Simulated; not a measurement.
What each parameter does: Kronig-Penney superlattice by transfer matrices.

Wells (width a, potential 0, mass mw) alternate with barriers (width b, height V0, mass mb); period d = a + b; c = hbar^2/2m0. The vector (psi, psi'/m) is continuous, and a layer of thickness t carries it by M = [[cos kt, (m/k) sin kt], [-(k/m) sin kt, cos kt]] with k = sqrt(m (E - V)/c); for E < V, k = i kappa gives [[cosh, (m/kappa) sinh], [(kappa/m) sinh, cosh]] of kappa t. A Bloch state obeys cos(q d) = tr(Mb Mw)/2.

Constants: hbar^2/2m0 = 3.80998211 eV angstrom^2.

Parameters, chosen for this exercise (near those of a GaAs superlattice with barriers of AlAs, Gamma valley only: the X edge of AlAs, about 0.2 eV up, is left out; shifted at random, so the results belong to these values and not to a real crystal):
- a = 25 angstrom (well width)
- b = 16 angstrom (barrier width)
- V0 = 1.038 eV (barrier height)
- mw = 0.0685 m0 (mass in the wells)
- mb = 0.153 m0 (mass in the barriers)

Bottom and width of the first miniband, the gap above it, and m_z = -2 c f'/d^2 with f = tr M/2. Each row changes one parameter from the base and keeps the others.

Results:

| case | bottom (eV) | width (meV) | gap (meV) | m_z (m0) |
|---|---|---|---|---|
| base | 0.2421 | 40.6 | 681.9 | 0.2532 |
| a = 23 angstrom | 0.2645 | 47.2 | 726.2 | 0.2431 |
| b = 18 angstrom | 0.2476 | 28.4 | 692.7 | 0.3186 |
| V0 = 1.194 eV | 0.2614 | 33.3 | 747.7 | 0.3007 |
| mw = 0.0754 m0 | 0.2370 | 38.2 | 649.7 | 0.2683 |
| mb = 0.1759 m0 | 0.2345 | 31.5 | 698.2 | 0.3182 |

The largest shifts from the base row, up to three for each result and ties (the steps differ in size, so this ranks the rows, not the parameters). bottom (eV): a +0.0224, V0 +0.0193, mb -0.0076. width (meV): b -12.1, mb -9.0, V0 -7.3. gap (meV): V0 +65.8, a +44.3, mw -32.3. m_z (m0): b +0.0654, mb +0.0650, V0 +0.0476.

A small program: `OMP_NUM_THREADS=1 python calculate.py 1280960 1280961 out.jsonl`; about 0.05 s, one thread, shared Intel(R) Xeon(R) Processor @ 2.30GHz.
